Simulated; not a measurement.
Inside a calculation. Model: time-domain thermoreflectance: layered heat flow under a modulated pulse train, and what the signal ratio measures. Computed by a small Python program that keeps every step. Command: `OMP_NUM_THREADS=1 python calculate.py 3113483 3113484 out.jsonl tdtr walk`. One thread of a shared host (Intel(R) Xeon(R) Processor @ 2.30GHz), about 0.2 s of CPU time with the checks. Intermediate numbers are printed to about 6 digits and carried at full precision; extremes and crossings named in words are read from the listed rows.

Pulses repeat at 80 MHz; heat is laid down at the surface, all layers are isotropic, and the film is in perfect contact with the substrate.

Inputs (values chosen for the exercise, modelled on aluminium on a SiGe alloy): metal thickness d = 110 nm; metal conductivity = 180 W/(m K); metal heat capacity = 2.42 MJ/(m^3 K); boundary conductance G under the metal = 130 MW/(m^2 K); film thickness = 20 nm; film conductivity = 2.7 W/(m K); film heat capacity = 2.5 MJ/(m^3 K); substrate conductivity kappa = 8.64 W/(m K); substrate heat capacity C = 1.68 MJ/(m^3 K); modulation frequency f = 2 MHz; spot radius w (1/e^2, pump and probe) = 22 micrometre; delay t = 1700 ps.

Stack: metal, film, substrate.

## Length and time scales

Penetration depth sqrt(kappa/(pi f C)); effusivity sqrt(kappa C); cooling time of the metal d C_m/G; Kapitza length kappa/G.

penetration depth = 0.904716 micrometre

effusivity = 3809.88 W s^(1/2)/(m^2 K)

cooling time of the metal = 2047.69 ps

Kapitza length = 66.4615 nm

depth over spot radius = 0.0411235

## Impedance at k = 0 and the modulation frequency

For radial wave number k and angular frequency W each layer has u = sqrt(4 pi^2 k^2 + i W C/kappa) and gamma = kappa u. Surface impedance from below: Z = 1/gamma for the substrate; a layer of thickness L maps Z to (Z + tanh(u L)/gamma)/(1 + gamma Z tanh(u L)); a boundary adds 1/G. Take k = 0 and W = 2 pi f.

Z of the substrate = 52.3563-52.3563i m^2 K/GW

Z at the surface = 45.2511-52.8606i m^2 K/GW

## Response at the modulation frequency

Response per absorbed watt H(W) = 2 pi int_0^(2/w) Z(k, W) exp(-pi^2 k^2 w^2) k dk by 20 Gauss-Legendre points.

H(2 pi f) = 0.0298821-0.0342382i K/mW

phase of H(2 pi f) = -48.8864 degrees

## Signal at one delay

Signal: X + iY = sum_(m = -M..M) H(2 pi (f + m f_r)) exp(i 2 pi m f_r t) exp(-pi (m/M)^2 x 4), f_r = 80 MHz, M = 4000, with H(-W) the complex conjugate of H(W); V_in = X, V_out = Y, ratio = -V_in/V_out.

V_in = 0.0399937 K/mW

V_out = -0.0342440 K/mW

ratio -V_in/V_out = 1.16790

## Ratio and sensitivities against delay

Sensitivity S = ln(ratio'/ratio)/ln(1.01) for a rise of one input by 1 %.

Ratio and sensitivities:
```
t (ps)    ratio  S to kappa      S to G     S to d    S to C      S to w  S to film conductivity
100     1.45826    0.328541  -0.0173208  -0.562258  0.325392  -0.0353022              -0.0091417
200     1.42335    0.326126  -0.0286869  -0.576307  0.322931  -0.0353411              -0.0134869
400     1.37407    0.322178  -0.0419787  -0.543142  0.318917  -0.0353684              -0.0223296
800     1.29673    0.313302  -0.0571300  -0.489710  0.309924  -0.0354088              -0.0368794
1500    1.19300    0.296354  -0.0710850  -0.419837  0.292797  -0.0355063              -0.0533004
2500    1.08078    0.273270  -0.0801506  -0.348709  0.269476  -0.0357354              -0.0659839
4000    0.95472    0.244000  -0.0844564  -0.276652  0.239870  -0.0362720              -0.0743162
```

The largest sensitivity in size at 100 ps is to d (-0.56). kappa and C enter almost alike, through the effusivity. At 400 ps an error of 3 % in d passes on as 5 % in kappa.

Checks made by the program: steady rise of a bare substrate, 1/(2 sqrt(pi) w kappa), from the same quadrature (relative difference below 1e-10).
